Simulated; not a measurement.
Mobility limited by charged threading dislocations: one step, computed by a small program.

Parallel lines trap electrons, one site every c, and the current flows across them. Donors are taken as fully ionised and statistics as non-degenerate; SI units, mass times m_0.

Task: Line charge and screening. Filling f solves f = min(f_0, f*), where f* makes the line potential equal the available energy: (e^2 f/(4 pi eps eps_0 c)) (2 ln(R/r_0) - 1) = E_t - k_B T ln(N_c/N), R = sqrt(f/(pi c N)) the Read radius, r_0 = c/f, N_c = 2 (m k_B T/(2 pi hbar^2))^(3/2). Free electrons n = N - f N_dis/c; screening length lambda = sqrt(eps eps_0 k_B T/(e^2 n)).

Inputs (values chosen for the exercise, modelled on ZnO): effective mass m = 0.27 m_0; permittivity eps = 8.1; site spacing c along the line = 5.2 angstrom; largest filling f_0 = 0.5; acceptor level E_t below the band edge = 0.91 eV; dislocation density N_dis = 4.3e+08 1/cm^2; donor density N = 7.4e+17 1/cm^3; temperature T = 100 K.

Band: parabolic. Filling of the line: limited by its own charge.

Constants: m_0 = 9.1093837015e-31 kg; k_B = 1.380649e-23 J/K; hbar = 1.054571817e-34 J s; e^2/(4 pi eps_0) = 14.39964548 eV angstrom; k_B = 8.617333262e-05 eV/K; eps_0 = 8.8541878128e-12 F/m; e = 1.602176634e-19 C.

Give: filling f; Read radius R; free electrons n; screening length lambda; share of electrons trapped.

Result:

filling f = 0.5

Read radius R = 20.34 nm

free electrons n = 7.359e+17 1/cm^3

screening length lambda = 2.290 nm

share of electrons trapped = 0.5587 %

The depleted cylinders cover 0.56 % of the area; the mean distance between lines is 482 nm. Caution: n exceeds half of N_c, so classical statistics and Debye screening are rough. Caution: the Read radius sqrt(f/(pi c N)) exceeds three screening lengths: the line potential is not weak, and the Born approximation overstates the scattering, possibly several times.
